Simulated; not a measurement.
# Changing the growth time t

Model: liquidus of a compound AB in a simple-solution melt, liquid-phase epitaxy and vapour pressures. Computed by a small Python program. Command: `OMP_NUM_THREADS=1 python calculate.py 3016432 3016433 out.jsonl liq35 sweep`. One thread of a shared host (Intel(R) Xeon(R) Processor @ 2.30GHz), about 0.02 s of CPU time with the checks.

x is the atom fraction of B in the melt. The melt is a simple solution: R T ln gamma_B = W (1 - x)^2, R T ln gamma_A = W x^2, W = a + b T. The solid AB is stoichiometric.

Inputs (values chosen for the exercise, modelled on GaP for the melt):

| quantity | value | unit |
|---|---|---|
| melting point T_F | 1740 | K |
| entropy of fusion S_F | 70.6 | J/(mol K) |
| interaction a | 12.1 | kJ/mol |
| interaction slope b | -19.2 | J/(mol K) |
| saturation temperature T | 1228 | K |
| step dT | 3.2 | K |
| cooling rate c | 0.68 | K/min |
| diffusivity in the melt D | 6.8e-05 | cm^2/s |
| molar volume of the melt V_L | 12.4 | cm^3/mol |
| lattice constant a0 | 5.451 | angstrom |
| melt depth w | 7.1 | mm |

Growth programme: step cooling.

Constants: R = 8.314462618 J/(mol K); N_A = 6.02214076e+23 1/mol; k_B = 8.617333262e-05 eV/K.

Method:
- Liquidus (Vieland): f(x) = R T ln[4 x (1 - x)] + 2 W (1/2 - x)^2 + S_F (T_F - T) = 0.
- Newton steps with f' = (1 - 2x)[R T/(x (1 - x)) - 2 W], from the dilute estimate x = (1/4) exp[-(S_F (T_F - T) + W/2)/(R T)]; stop below 1e-13; f under 1e-6 shown as 0.
- dx/dT = -(df/dT)/f', df/dT = R ln[4 x (1 - x)] + 2 b (1/2 - x)^2 - S_F, f' = (1 - 2x)[R T/(x (1 - x)) - 2 W]. Concentrations: C_L = x N_A/V_L in the melt, C_S = 4/a0^3 in the solid; m = dT/dC_L.
- Semi-infinite melt (Hsieh): step d = 2 dT sqrt(D t/pi)/(C_S m); ramp d = (4/3) c sqrt(D/pi) t^(3/2)/(C_S m); supercooling is their sum. A melt of depth w can give at most w (undercooling)/(C_S m).

One run for each value:

| growth time t (min) | thickness d (micrometre) | largest thickness from this melt (micrometre) | sqrt(D t)/w |
|---|---|---|---|
| 0.1 | 0.182 | 5.658 | 0.0284 |
| 0.22 | 0.269 | 5.658 | 0.0422 |
| 0.49 | 0.402 | 5.658 | 0.0630 |
| 1.1 | 0.602 | 5.658 | 0.0944 |
| 2.4 | 0.890 | 5.658 | 0.1394 |
| 5.4 | 1.335 | 5.658 | 0.2091 |
| 12 | 1.990 | 5.658 | 0.3116 |
| 27 | 2.984 | 5.658 | 0.4675 |
| 60 | 4.449 | 5.658 | 0.6969 |

Over the rows, thickness d (micrometre) rises from 0.182 to 4.45 (exponent d ln y / d ln x about 0.50 throughout); largest thickness from this melt (micrometre) does not change; sqrt(D t)/w rises from 0.0284 to 0.697 (exponent d ln y / d ln x about 0.50 throughout). The exponent of thickness d stays at 0.50: step cooling.

Caution (rows 27.0, 60.0): the diffusion length nears the melt depth, so the semi-infinite formula overstates the thickness.

Extremes, crossings and ranges named in words are read from the listed rows.
